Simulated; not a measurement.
# Changing the gas ratio supplied, reducing over oxidising

Model: Ellingham lines: oxide stability, oxygen pressures, gas ratios and reactions at interfaces. Computed by a small Python program. Command: `OMP_NUM_THREADS=1 python calculate.py 3012511 3012512 out.jsonl elling sweep`. One thread of a shared host (Intel(R) Xeon(R) Processor @ 2.30GHz), about 0.01 s of CPU time with the checks.

dG = dH - T dS with constant dH and dS, pure solids at unit activity unless said otherwise, pressures in bar. The gas reaction is 2 H2 + O2 -> 2 H2O. Melting, changes of phase, lower oxides and carbides, which would bend or add lines, are left out.

Inputs (values chosen for the exercise, modelled on Ta2O5 (oxide 1) and SiO2 (oxide 2)):
```
quantity                 value       unit
dH of oxide 1           -813.2  kJ/mol O2
dS of oxide 1             -170  J/(mol K)
dH of oxide 2           -905.8  kJ/mol O2
dS of oxide 2             -180  J/(mol K)
dH of the gas reaction    -492  kJ/mol O2
dS of the gas reaction    -110  J/(mol K)
temperature T             1375          K
```

Reactions per mole of O2: 4/5 Ta + O2 -> oxide 1; Si + O2 -> oxide 2. Gas buffer: H2/H2O.

Constants: R = 8.314462618 J/(mol K).

Method. dG = dH - T dS; metal and oxide coexist at log10 p(O2) = dG/(R T ln 10). log10 p(O2) of the gas = dG_gas/(R T ln 10) - 2 log10(ratio); an oxide is in equilibrium with the ratio log10 r* = (dG_gas - dG_oxide)/(2 R T ln 10).

One run for each value:
```
gas ratio supplied, reducing over oxidising  log10 p(O2) of the gas  log10 p(O2) of oxide 1  log10 p(O2) of oxide 2
1.00e-03                                                     -6.944                 -22.012                 -25.008
3.00e-02                                                     -9.899                 -22.012                 -25.008
1.00e+00                                                    -12.944                 -22.012                 -25.008
3.00e+01                                                    -15.899                 -22.012                 -25.008
1.00e+03                                                    -18.944                 -22.012                 -25.008
3.00e+04                                                    -21.899                 -22.012                 -25.008
1.00e+06                                                    -24.944                 -22.012                 -25.008
3.00e+07                                                    -27.899                 -22.012                 -25.008
1.00e+09                                                    -30.944                 -22.012                 -25.008
```

Describe and explain the trends.

Over the rows, log10 p(O2) of the gas falls from -6.94 to -30.9; log10 p(O2) of oxide 1 does not change; log10 p(O2) of oxide 2 does not change. Each decade of the ratio moves p(O2) of the gas by two decades; the gas reduces an oxide once its p(O2) lies below that of the oxide.
